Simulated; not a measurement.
Inside a calculation. Model: self-consistent Fermi level with native defects, at growth and after a quench. Computed by a small Python program that keeps every step. Command: `OMP_NUM_THREADS=1 python calculate.py 3009207 3009208 out.jsonl scfermi walk`. One thread of a shared host (Intel(R) Xeon(R) Processor @ 2.30GHz), about 0.04 s of CPU time with the checks. Intermediate numbers are printed to about 7 digits and carried at full precision; extremes and crossings named in words are read from the listed rows.

Energies are counted from the top of the valence band (VBM); when the gap shrinks with temperature the conduction band moves and the levels stay. D and A draw on one reservoir with opposite signs, as the two vacancies of a compound do.

Inputs (values chosen for the exercise, with bands modelled on ZnO): gap E_g at 300 K = 3.34 eV; slope -dE_g/dT above 300 K = 0.00044 eV/K; electron mass m_e = 0.265 m_0; valleys M_c = 1; hole mass m_h = 0.831 m_0; E_f of the neutral native donor D = 1.556 eV; E_f of the neutral native acceptor A = 1.336 eV; shift s of the chemical potential = -0.22 eV; site density N_s = 2.2e+22 cm^-3; dopant density N_X = 0 cm^-3; growth temperature T_g = 1330 K; temperature of use T = 400 K.

Added shallow dopant: none.

levels of D above the VBM, most positive state first (eV): [1.19, 1.84]

levels of A above the VBM, (0/-1) first (eV): [1.48, 1.74]

Constants: m_0 = 9.1093837015e-31 kg; k_B = 1.380649e-23 J/K; h = 6.62607015e-34 J s; k_B = 8.617333262e-05 eV/K.

## Formation energies at E_F = 0

E_f(D, 0) = input + s and E_f(A, 0) = input - s; E_f(q, E_F = 0) follows from the levels, eps(q/q-1) = E_f(q - 1) - E_f(q) at E_F = 0.

E_f(q, E_F = 0) (eV): D(+2) -1.694, D(+1) -0.504, D(0) 1.336, A(0) 1.556, A(-1) 3.036, A(-2) 4.776

## Bands at growth

E_g(T) = E_g - slope x max(0, T - 300 K). N_c = 2 M_c (2 pi m_e k_B T/h^2)^(3/2) and N_v = 2 (2 pi m_h k_B T/h^2)^(3/2), masses in units of m_0. At growth T = T_g.

E_g(T_g) = 2.8868 eV

N_c(T_g) = 3.195482e+19 cm^-3

N_v(T_g) = 1.774472e+20 cm^-3

k_B T_g = 0.1146105 eV

## Charges across the gap at T_g

n = N_c F_1/2((E_F - E_g)/k_B T), p = N_v F_1/2(-E_F/k_B T). F_1/2(eta) = (2/sqrt(pi)) int_0^infinity sqrt(x)/(1 + exp(x - eta)) dx, by the trapezoid rule in t = sqrt(x) with step 0.02 up to t = 12 (for eta < -12 by exp(eta) - exp(2 eta)/2^(3/2)). In equilibrium c_q = N_s exp(-(E_f(q, 0) + q E_F)/k_B T). Net charge = p - n + sum q c_q; the log ratio is ln(positive charge/negative charge). Entries near or above N_s lie outside the dilute limit and only show that E_F cannot go there.

Densities (cm^-3):
```
E_F (eV)             n             p   charge on D   charge on A  log ratio
0.144     1.291890e+09  4.609624e+19  9.359266e+27  2.419624e+11   38.18879
0.577     5.649309e+10  1.152502e+18  4.905799e+24  1.058159e+13   26.85700
1.010     2.470388e+12  2.641474e+16  2.825496e+21  4.642719e+14   15.61618
1.443     1.080276e+14  6.040860e+14  7.423481e+18  2.326437e+16    5.76093
1.876     4.723700e+15  1.381432e+13  1.398533e+17  6.681750e+18   -3.86715
2.309     2.061031e+17  3.159072e+11  3.182539e+15  1.112386e+22  -15.06684
2.742     8.248100e+18  7.224197e+09  7.277043e+13  2.119906e+25  -26.39757
```

## Equilibrium at growth

E_F is the root of the log ratio, by 50 bisections between -0.5 eV and E_g + 0.5 eV.

E_F at growth = 1.715848 eV

n at growth = 1.167980e+15 cm^-3

p at growth = 5.587187e+13 cm^-3

Defects at growth:
```
state  E_f (eV)     c (cm^-3)
D(+2)  1.737697  5.724754e+15
D(+1)  1.211848  5.628044e+17
D(0)   1.336000  1.905060e+17
A(0)   1.556000  2.794223e+16
A(-1)  1.320152  2.187574e+17
A(-2)  1.344303  1.771922e+17
```

total D = 7.590352e+17 cm^-3

total A = 4.238919e+17 cm^-3

The largest part of the positive charge comes from charged D (100 %) and that of the negative charge from charged A (100 %).

## After the quench to T

After a quench the totals of D and A stay as grown, and each is shared among its charge states with weights exp(-(E_f(q, 0) + q E_F)/k_B T).

E_F after the quench = 1.759045 eV

n after the quench = 0.2275425 cm^-3

p after the quench = 0.002010924 cm^-3

Frozen defects:
```
state     c (cm^-3)  share of its total
D(+2)  4.688171e+10        6.176487e-08
D(+1)  6.928660e+17        9.128246e-01
D(0)   6.616914e+16        8.717533e-02
A(0)   4.720950e+13        1.113716e-04
A(-1)  1.548232e+17        3.652422e-01
A(-2)  2.690214e+17        6.346464e-01
```

The material is insulating: E_F lies so deep that free carriers are negligible. E_F lies within 0.55 k_B T of the level of A at 1.74 eV.

## Slow cooling against a quench

Each E_F by bisection; full equilibrium lets the defects form and vanish at every T.

Two histories (densities in cm^-3):
```
T (K)  E_F, equilibrium (eV)             n             p   all defects  E_F, frozen (eV)     n, frozen     p, frozen
1140                1.722187  7.690293e+13  3.428507e+12  1.839404e+17          1.721113  7.606697e+13  3.466185e+12
960                 1.728434  2.271697e+12  9.179490e+10  1.612473e+16          1.728004  2.259915e+12  9.227345e+10
770                 1.735161  9.956295e+09  3.436445e+08  3.634812e+14          1.737642  1.033565e+10  3.310316e+08
590                 1.741553  2.576701e+06  6.969984e+04  1.068569e+12          1.748336  2.944456e+06  6.099450e+04
400                 1.748220  1.662182e-01  2.752832e-03  7.929335e+06          1.759045  2.275425e-01  2.010924e-03
```

At 400 K equilibrium would leave 7.93e6 defects per cm^3 against 1.18e18 frozen in, and E_F differs by +0.011 eV. Both histories end semi-insulating. Real samples lie between, set by the temperature at which diffusion stops.

Checks made by the program: neutrality at growth (relative difference below 1e-10).
